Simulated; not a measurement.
Liquidus of a compound AB in a simple-solution melt, liquid-phase epitaxy and vapour pressures. From thickness d back to diffusivity in the melt D. Computed by a small Python program. Command: `OMP_NUM_THREADS=1 python calculate.py 3007154 3007155 out.jsonl liq35 inv`. One thread of a shared host (Intel(R) Xeon(R) Processor @ 2.30GHz), about 0.02 s of CPU time with the checks.

x is the atom fraction of B in the melt. The melt is a simple solution: R T ln gamma_B = W (1 - x)^2, R T ln gamma_A = W x^2, W = a + b T. The solid AB is stoichiometric.

Inputs (values chosen for the exercise, modelled on GaAs for the melt):
```
quantity                      value       unit
melting point T_F              1511          K
entropy of fusion S_F          68.4  J/(mol K)
interaction a                  22.7     kJ/mol
interaction slope b           -38.2  J/(mol K)
saturation temperature T       1151          K
step dT                         2.1          K
cooling rate c                  1.9      K/min
growth time t                     2        min
molar volume of the melt V_L   11.8   cm^3/mol
lattice constant a0           5.653   angstrom
melt depth w                    5.2         mm
```

Growth programme: step cooling.

Constants: R = 8.314462618 J/(mol K); N_A = 6.02214076e+23 1/mol; k_B = 8.617333262e-05 eV/K.

Method:
- Liquidus (Vieland): f(x) = R T ln[4 x (1 - x)] + 2 W (1/2 - x)^2 + S_F (T_F - T) = 0.
- Newton steps with f' = (1 - 2x)[R T/(x (1 - x)) - 2 W], from the dilute estimate x = (1/4) exp[-(S_F (T_F - T) + W/2)/(R T)]; stop below 1e-13; f under 1e-6 shown as 0.
- dx/dT = -(df/dT)/f', df/dT = R ln[4 x (1 - x)] + 2 b (1/2 - x)^2 - S_F, f' = (1 - 2x)[R T/(x (1 - x)) - 2 W]. Concentrations: C_L = x N_A/V_L in the melt, C_S = 4/a0^3 in the solid; m = dT/dC_L.
- Semi-infinite melt (Hsieh): step d = 2 dT sqrt(D t/pi)/(C_S m); ramp d = (4/3) c sqrt(D/pi) t^(3/2)/(C_S m); supercooling is their sum. A melt of depth w can give at most w (undercooling)/(C_S m).

Problem. A run gave the result below. Find the diffusivity in the melt D, known to lie between 4.1e-05 and 5.7e-05 cm^2/s.

thickness d = 1.796324 micrometre

Solution.

Each step takes the trial c = (a f_b - b f_a)/(f_b - f_a), f being the result less the target and a, b, c the logarithms of the listed values; c replaces end b, the old b replaces a if the sign of f changed, and otherwise f_a is halved.

Scan of the range:
```
diffusivity in the melt D (cm^2/s)  thickness d (micrometre)
4.10e-05                                             1.68984
4.33e-05                                             1.73659
4.58e-05                                             1.78602
4.83e-05                                             1.83412
5.11e-05                                             1.88653
5.40e-05                                             1.93932
5.70e-05                                             1.99247
```

False position (Illinois rule, in the logarithm of the input) inside the bracket:
```
step        end a        end b        trial  thickness d (micrometre)
1     4.58000e-05  4.83000e-05  4.63244e-05                   1.79622
2     4.83000e-05  4.63244e-05  4.63299e-05                   1.79632
3     4.83000e-05  4.63299e-05  4.63300e-05                   1.79633
4     4.63299e-05  4.63300e-05  4.63300e-05                   1.79632
```

Thickness d rises at every point of a 13-point scan of the range (every second point is shown), so one value fits; it is bracketed by 4.58e-5 and 4.83e-5. The scan shows a pure power law with exponent 0.5000, so scaling from any one row also gives the answer directly. Answer: diffusivity in the melt D = 4.633e-5 cm^2/s.
